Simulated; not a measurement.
Comparisons within one model: Kronig-Penney superlattice by transfer matrices. A value that a table varies takes the place of the one given here.

Wells (width a, potential 0, mass mw) alternate with barriers (width b, height V0, mass mb); period d = a + b; c = hbar^2/2m0. The vector (psi, psi'/m) is continuous, and a layer of thickness t carries it by M = [[cos kt, (m/k) sin kt], [-(k/m) sin kt, cos kt]] with k = sqrt(m (E - V)/c); for E < V, k = i kappa gives [[cosh, (m/kappa) sinh], [(kappa/m) sinh, cosh]] of kappa t. A Bloch state obeys cos(q d) = tr(Mb Mw)/2.

Constants: hbar^2/2m0 = 3.80998211 eV angstrom^2.

Parameters, chosen for this exercise (near those of a GaAs superlattice with barriers of AlAs, Gamma valley only: the X edge of AlAs, about 0.2 eV up, is left out; not measured data): a = 29 angstrom (well width); V0 = 1.034 eV (barrier height); mw = 0.0686 m0 (mass in the wells); mb = 0.148 m0 (mass in the barriers); bs = (3.5, 5.2, 7, 9.1, 11.2, 14, 17.5) angstrom (barrier widths); b = 7 angstrom (barrier width).

## Barrier width

First miniband against b. m_z = -2 c f'/d^2 with f = tr M/2 at the bottom of the band. E1 is the level of the single well, kappa1 its decay constant in the barrier.

First miniband:

| b (angstrom) | bottom (eV) | top (eV) | W (meV) | ln W | m_z (m0) |
|---|---|---|---|---|---|
| 3.5 | 0.0957 | 0.4198 | 324.1 | 5.781 | 0.0818 |
| 5.2 | 0.1261 | 0.3600 | 233.9 | 5.455 | 0.0914 |
| 7.0 | 0.1506 | 0.3174 | 166.9 | 5.117 | 0.105 |
| 9.1 | 0.1715 | 0.2848 | 113.4 | 4.731 | 0.125 |
| 11.2 | 0.1864 | 0.2638 | 77.42 | 4.349 | 0.153 |
| 14.0 | 0.1997 | 0.2465 | 46.80 | 3.846 | 0.206 |
| 17.5 | 0.2097 | 0.2347 | 25.05 | 3.221 | 0.309 |

E1 = 0.2217 eV
kappa1 = 0.1776 1/angstrom

W falls from 324.1 to 25.05 meV, and both edges close in on E1. The slope of ln W is -0.1919 per angstrom over the first two rows and -0.1786 over the last two, against -kappa1 = -0.1776: the width follows one power of the tunnelling amplitude once the wells couple weakly. m_z grows by a factor 3.8. Layers under about 10 angstrom are at the limit of envelope theory.

## From one barrier to a miniband

Transmission through N barriers separated by wells, between leads of the well material: T = 4/[(M11 + M22)^2 + (u M12 - M21/u)^2] with u = k/mw and M the product over all layers; twelve evenly spaced energies around the first miniband.

Transmission:

| E (eV) | tr M/2 of a period | N = 1 | N = 2 | N = 4 | N = 8 |
|---|---|---|---|---|---|
| 0.075480 | 2.580 | 0.133 | 0.00572 | 9.48e-06 | 2.59e-11 |
| 0.105819 | 1.881 | 0.170 | 0.0143 | 9.84e-05 | 4.64e-09 |
| 0.136157 | 1.265 | 0.202 | 0.0381 | 0.00204 | 6.78e-06 |
| 0.166496 | 0.727 | 0.229 | 0.123 | 0.918 | 0.739 |
| 0.196834 | 0.260 | 0.253 | 0.556 | 0.295 | 0.298 |
| 0.227173 | -0.142 | 0.273 | 0.824 | 0.559 | 0.309 |
| 0.257511 | -0.483 | 0.291 | 0.306 | 0.279 | 0.342 |
| 0.287850 | -0.769 | 0.307 | 0.158 | 0.581 | 0.285 |
| 0.318189 | -1.005 | 0.322 | 0.105 | 0.0274 | 0.00593 |
| 0.348527 | -1.196 | 0.335 | 0.0810 | 0.00634 | 4.57e-05 |
| 0.378866 | -1.344 | 0.347 | 0.0685 | 0.00268 | 4.20e-06 |
| 0.409204 | -1.455 | 0.358 | 0.0617 | 0.00157 | 9.90e-07 |

5 of the energies lie in the miniband (|tr M/2| <= 1); there T for N = 8 runs between 0.285 and 0.739. In the gaps it falls with N: at E = 0.4092 eV from 0.00157 (N = 4) to 9.9e-07 (N = 8), a slope of ln T of -1.84 a period, against -2 arccosh|tr M/2| = -1.84.

## What each parameter does

Bottom and width of the first miniband, the gap above it, and m_z = -2 c f'/d^2 with f = tr M/2. Each row changes one parameter from the base and keeps the others.

Results:

| case | bottom (eV) | width (meV) | gap (meV) | m_z (m0) |
|---|---|---|---|---|
| base | 0.1506 | 166.9 | 451.6 | 0.1046 |
| a = 26 angstrom | 0.1690 | 201.1 | 516.5 | 0.1045 |
| b = 8 angstrom | 0.1614 | 138.7 | 478.8 | 0.1136 |
| V0 = 0.879 eV | 0.1333 | 180.6 | 409.3 | 0.1003 |
| mw = 0.0755 m0 | 0.1478 | 155.8 | 422.3 | 0.1121 |
| mb = 0.1702 m0 | 0.1487 | 147.8 | 472.0 | 0.1142 |

The largest shifts from the base row, up to three for each result and ties (the steps differ in size, so this ranks the rows, not the parameters). bottom (eV): a +0.0184, V0 -0.0173, b +0.0108. width (meV): a +34.3, b -28.2, mb -19.0. gap (meV): a +64.9, V0 -42.2, mw -29.3. m_z (m0): mb +0.0095, b +0.0090, mw +0.0074.

(a small program, `OMP_NUM_THREADS=1 python calculate.py 1252594 1252595 out.jsonl`, Intel(R) Xeon(R) Processor @ 2.30GHz, 1 thread, shared host, about 0.04 s.)
